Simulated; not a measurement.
# Speciation in dilute and buffered hydrofluoric acid, oxide etch rate and bath loading, step by step

A worked calculation. Computed by a small Python program that keeps every step. Command: `OMP_NUM_THREADS=1 python calculate.py 3120198 3120199 out.jsonl hfetch walk`. One thread of a shared host (Intel(R) Xeon(R) Processor @ 2.30GHz), about 0.01 s of CPU time with the checks. Intermediate numbers are printed to about 6 digits and carried at full precision; extremes and crossings named in words are read from the listed rows.

Concentrations stand for activities, NH4+ and Cl- are spectators, and water ionisation is neglected. H, F and HF2 denote the ions H+, F- and HF2-. The base temperature is 298 K.

Inputs (values chosen for the exercise, of the order of those for thermal oxide at room temperature):
```
quantity                           value            unit
HF added                           0.034           mol/L
NH4F added                             0           mol/L
HCl added                              0           mol/L
K1 = [H][F]/[HF]                 0.00071           mol/L
K2 = [HF2]/([HF][F])                3.78           L/mol
K3 = [H2F2]/[HF]^2                  2.68           L/mol
rate constant of neutral HF k_a       18  nm L/(min mol)
rate constant of HF2 k_b              59  nm L/(min mol)
activation energy                    0.4              eV
temperature error                   0.79               K
oxide removed per wafer               26              nm
wafer diameter                        30              cm
bath volume                            5               L
wafers processed                      50               -
```

Constants: k_B = 8.617333262e-05 eV/K.

## One trial

Fluoride balance: [HF] + [F] + 2 [HF2] + 2 [H2F2] = HF added + NH4F added. Acid balance: [H] + [HF] + [HF2] + 2 [H2F2] = HF added + HCl added. For a trial [H], [HF] = [H][F]/K1, and the fluoride balance is a quadratic in [F]. Take pH = 3. The residual is the left side of the acid balance less the right.

[F] = 0.0126933 mol/L

[HF] = 0.0178779 mol/L

[HF2] = 8.57796e-04 mol/L

[H2F2] = 8.56582e-04 mol/L

residual = -0.0125511 mol/L

The residual is negative, so the pH lies below 3.

## Bisection in pH

Ten halvings of the interval from -1 to 7; a positive residual moves the lower end up.

Steps:
```
step       low      high  trial pH  residual (mol/L)
1     -1.00000  7.000000   3.00000      -1.25511e-02
2     -1.00000  3.000000   1.00000       9.97699e-02
3      1.00000  3.000000   2.00000       7.83912e-03
4      2.00000  3.000000   2.50000      -2.80777e-03
5      2.00000  2.500000   2.25000       1.97150e-03
6      2.25000  2.500000   2.37500      -4.76063e-04
7      2.25000  2.375000   2.31250       7.25063e-04
8      2.31250  2.375000   2.34375       1.19951e-04
9      2.34375  2.375000   2.35938      -1.79062e-04
10     2.34375  2.359375   2.35156      -2.98232e-05
```

## Equilibrium

The root is refined to 1e-13 in pH = -log10 [H].

pH = 2.35000

[F] = 0.00407240 mol/L

[HF] = 0.0256205 mol/L

[HF2] = 3.94393e-04 mol/L

[H2F2] = 0.00175917 mol/L

The largest share of the fluorine, 75 %, is in HF.

## Etch rate

Rate = k_a ([HF] + 2 [H2F2]) + k_b [HF2], an empirical two-term form. Time = oxide/rate; a temperature error changes the rate by exp((E_a/k_B)(1/298 - 1/(298 + error))) - 1.

etch rate = 0.547768 nm/min

share of HF2 in the rate = 4.24800 %

etch time = 2847.92 s

rate change from the temperature error = 4.20442 %

## Trading HF for NH4F at fixed fluoride

Total fluoride is held at HF + NH4F added, without HCl; x is the share added as HF.

Against x:
```
x          pH  [F] (mol/L)  [HF] (mol/L)  [HF2] (mol/L)  rate (nm/min)
0.05  4.48679    0.0321532     0.0014763    1.79427e-04       0.037370
0.15  3.95964    0.0285340     0.0044103    4.75691e-04       0.109328
0.30  3.57392    0.0232960     0.0087520    7.70693e-04       0.210397
0.40  3.38425    0.0199390     0.0115930    8.73763e-04       0.273194
0.50  3.21397    0.0167034     0.0143740    9.07560e-04       0.332212
0.60  3.05044    0.0136121     0.0170696    8.78292e-04       0.387184
0.75  2.80032    0.0093471     0.0208496    7.36656e-04       0.460696
0.90  2.53201    0.0058097     0.0240375    5.27881e-04       0.519566
1.00  2.35000    0.0040724     0.0256205    3.94393e-04       0.547768
```

[HF2] is largest at x = 0.5 and the rate at x = 1 among these rows; HF2 needs both HF and F.

## Bath loading

Loading: SiO2 + 6 HF -> 2 H + SiF6(2-) + 2 H2O. With y mol/L of oxide dissolved, 6 y of fluoride is bound and 4 y of acid is used up: the balances use fluoride - 6 y and acid - 4 y. y = wafers x area x thickness x 0.03745 mol/cm^3/volume, one face of each wafer.

oxide dissolved y = 0.688268 mmol/L

pH after loading = 2.30372

rate after loading = 0.484839 nm/min

change of the rate = -11.4882 %

Checks made by the program: charge balance [H] + [NH4] = [F] + [HF2] + [Cl] (relative difference below 1e-10).
